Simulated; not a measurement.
Diffusion-limited precipitation (Ham) of oxygen in silicon, with curvature and internal gettering. From one set of inputs to another, one input at a time. Computed by a small Python program. Command: `OMP_NUM_THREADS=1 python calculate.py 3028037 3028038 out.jsonl oxyprecip ladder`. One thread of a shared host (Intel(R) Xeon(R) Processor @ 2.30GHz), about 0.02 s of CPU time with the checks.

N equal spheres grow from a supersaturated solution; each draws the steady flux of an isolated sphere, and the matrix concentration C falls as they grow.

The inputs printed are set A. Inputs not listed in the table keep their values of set A, so the rows need not describe a real material.

Inputs (values chosen for the exercise, modelled on interstitial oxygen and iron in Czochralski silicon):
```
quantity                                 value    unit
oxygen concentration C0                5.1e+17  1/cm^3
solubility prefactor                   8.7e+22  1/cm^3
solubility energy                         1.53      eV
diffusion prefactor                       0.13  cm^2/s
diffusion energy                          2.51      eV
oxygen density in the precipitate C_p  4.6e+22  1/cm^3
interface energy gamma                    0.51   J/m^2
precipitate density N                  2.3e+09  1/cm^3
starting radius r0                         1.3      nm
temperature T                              800       C
time t                                      42       h
metal diffusion prefactor                0.001  cm^2/s
metal diffusion energy                   0.689      eV
gettering temperature T_g                  600       C
```

Constants: k_B = 8.617333262e-05 eV/K; k_B = 1.380649e-23 J/K.

Method:
- C* and D are prefactor x exp(-energy/(k_B T)); S = C0/C*; capillary length l = 2 gamma/(C_p k_B T); critical radius r_c = l/ln S (strain ignored).
- Temperatures in kelvin are T(C) + 273.15.
- dr/dt = D (C - C* exp(l/r))/(C_p r), C = C0 - (4 pi/3) N C_p (r^3 - r0^3), integrated adaptively (tolerance 1e-10); oxygen precipitated = C0 - C, its share of the excess = (C0 - C)/(C0 - C*).
- The precipitates act as perfect sinks: tau_g = 1/(4 pi N r D_m) with r after the time t, D_m = prefactor x exp(-energy/(k_B T_g)); mean spacing N^(-1/3).

Each row keeps all changes above it:
```
input moved                                                   from          to  oxygen precipitated (1/cm^3)  critical radius r_c (nm)  gettering time tau_g (s)
set A                                                            -           -                    2.6789e+14                   0.33275                    387.51
precipitate density N (1/cm^3)                          2300000000     6.9e+10                    7.9627e+15                   0.33275                     12.96
time t (h)                                                      42         2.4                    1.4925e+14                   0.33275                     46.01
diffusion prefactor (cm^2/s) and diffusion energy (eV)  0.13, 2.51  0.15, 2.52                    1.5600e+14                   0.33275                     45.45
oxygen concentration C0 (1/cm^3)                           5.1e+17     7.7e+17                    2.6833e+14                   0.30482                     38.80
starting radius r0 (nm)                                        1.3        0.91                    2.3967e+14                   0.30482                     41.14
```

Which inputs carry the difference?

Oxygen precipitated goes from 2.68e14 to 2.40e14, a factor 0.895 in all. The largest single move comes from time t (a factor 0.0187), and precipitate density N works against it (a factor 29.7). Critical radius r_c goes from 0.333 to 0.305, a factor 0.916 in all. The largest single move comes from oxygen concentration C0 (a factor 0.916). Gettering time tau_g goes from 388 to 41.1, a factor 0.106 in all. The largest single move comes from precipitate density N (a factor 0.0334), and time t works against it (a factor 3.55). The single moves hold for this order of the switches; the total does not depend on the order.

Caution (all rows): a critical radius of a few angstrom is a cluster of a few atoms, where a continuum interface energy is only a guide. Caution (all rows): one size class, no nucleation, no strain and no self-interstitials: real distributions coarsen, and the sinks work only while the metal is supersaturated.

Extremes, crossings and ranges named in words are read from the listed rows.
